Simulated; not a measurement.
Worked calculation: transient enhanced diffusion after implantation: plus-n interstitials, dissolving clusters and loss to the surface. Computed by a small Python program that keeps every step. Command: `OMP_NUM_THREADS=1 python calculate.py 3016630 3016631 out.jsonl ted walk`. One thread of a shared host (Intel(R) Xeon(R) Processor @ 2.30GHz), about 0.01 s of CPU time with the checks. Intermediate numbers are printed to about 7 digits and carried at full precision; extremes and crossings named in words are read from the listed rows.

The implant leaves n Q interstitials in clusters at depth R_p. While clusters last they hold the free interstitials at a supersaturation S = C_I/C_I*; interstitials drain to the surface, and the part f_I of the dopant diffusion that uses interstitials speeds up in proportion to S.

Inputs (values chosen for the exercise, modelled on boron in silicon): dopant prefactor D0 = 0.838 cm^2/s; dopant activation energy E = 3.5 eV; interstitial share f_I of the diffusion = 1; prefactor of D_I C_I* = 1.2e+26 1/(cm s); activation energy of D_I C_I* = 4.95 eV; prefactor S0 of the supersaturation = 7.5e-05; energy E_S of the supersaturation = 1.66 eV; implant dose Q = 3.1e+14 1/cm^2; interstitials kept per ion n = 1.2; depth of the damage R_p = 75 nm; surface recombination length L_s = 1.1 nm; starting width of the dopant profile sigma_0 = 5.5 nm; anneal (peak) temperature T = 1025 C; ramp rate = 100 C/s.

Anneal: spike.

Constants: k_B = 8.617333262e-05 eV/K.

## Rates at the anneal temperature

D* = D0 exp(-E/(k_B T)); D_I C_I* = P0 exp(-E_I/(k_B T)); S = 1 + S0 exp(E_S/(k_B T)); flux to the surface J = D_I C_I* (S - 1)/(R_p + L_s); D/D* = f_I S + (1 - f_I)/S, taking vacancies as depleted to 1/S. 1 nm = 1e-7 cm. Temperatures in kelvin are T(C) + 273.15.

equilibrium diffusivity D* = 2.164082e-14 cm^2/s

D_I C_I* = 7276273 1/(cm s)

supersaturation S = 209.7572

flux J = 1.996024e+14 1/(cm^2 s)

enhancement D/D* = 209.7572

## Duration and total effect at this temperature

The clusters last tau = n Q/J. If they dissolve fully at this T, the extra budget is (D/D* - 1) D* tau.

duration tau = 1.863705 s

extra budget if complete = 8.419617e-12 cm^2

For f_I S well above 1 this is f_I n Q (R_p + L_s) D*/(D_I C_I*) = 8.42e-12 cm^2, which does not depend on S.

## The anneal

Spike: T rises from 600 C to the peak at the ramp rate and falls back at a third of that rate, without hold. Trapezoid rule with 4000 equal temperature steps each way. Integrate dN/dt = -J while N > 0 from N = n Q, and d(Dt)/dt = D* (D/D*) while N > 0, D* afterwards; sigma^2 = sigma_0^2 + 2 (Dt).

budget (Dt) with the transient = 1.281635e-11 cm^2

budget without it = 3.381596e-14 cm^2

share of interstitials left = 0.1112703

final width sigma = 50.92661 nm

width without the transient = 6.083847 nm

11 % of the interstitials remain and will act in later steps. The budget is 379 times the equilibrium one. It exceeds the extra budget for removal at the peak temperature, since interstitials released on the cooler ramps move the dopant further. Caution: at doses this high heavy ions amorphise the silicon, boron forms immobile clusters with interstitials, and loops may form; each changes the number of interstitials released. Caution: a constant S is a simplification: real clusters ripen, so S falls during the anneal; extrinsic diffusion, dopant clustering and the effect of the surface on the dopant profile are ignored.

## Complete anneals at different temperatures

Each row is isothermal and lasts just tau = n Q/J; total budget D* (D/D*) tau, equilibrium part D* tau; sigma^2 = sigma_0^2 + 2 (Dt).

Removing all clusters:
```
T (C)             S       tau (s)  total budget (cm^2)  equilibrium part (cm^2)  sigma (nm)
700    2.964376e+04  3.435856e+04         6.387166e-10             2.154641e-14    357.4543
750    1.126782e+04  5.051184e+03         2.743862e-10             2.435130e-14    234.3235
800    4.687325e+03  8.878506e+02         1.275387e-10             2.720928e-14    159.8061
850    2.108575e+03  1.821852e+02         6.347605e-11             3.010377e-14    112.8072
900    1.015650e+03  4.278750e+01         3.353717e-11             3.302040e-14     82.0834
950    5.195664e+02  1.131258e+01         1.867676e-11             3.594681e-14     61.3645
1000   2.803762e+02  3.320367e+00         1.089891e-11             3.887244e-14     47.0110
1050   1.587159e+02  1.069168e+00         6.632474e-12             4.178833e-14     36.8340
1100   9.382080e+01  3.738921e-01         4.192564e-12             4.468693e-14     29.4748
```

tau falls by a factor 92000 from the first row to the last, with an activation energy near E_I - E_S = 3.29 eV. The total budget goes from 6.39e-10 to 4.19e-12 cm^2: a hotter anneal gives less diffusion, as D*/(D_I C_I*) falls with an energy E_I - E = 1.45 eV. This is why damage is removed hot and fast.

Checks made by the program: equilibrium budget against adaptive quadrature (relative difference 6e-07).
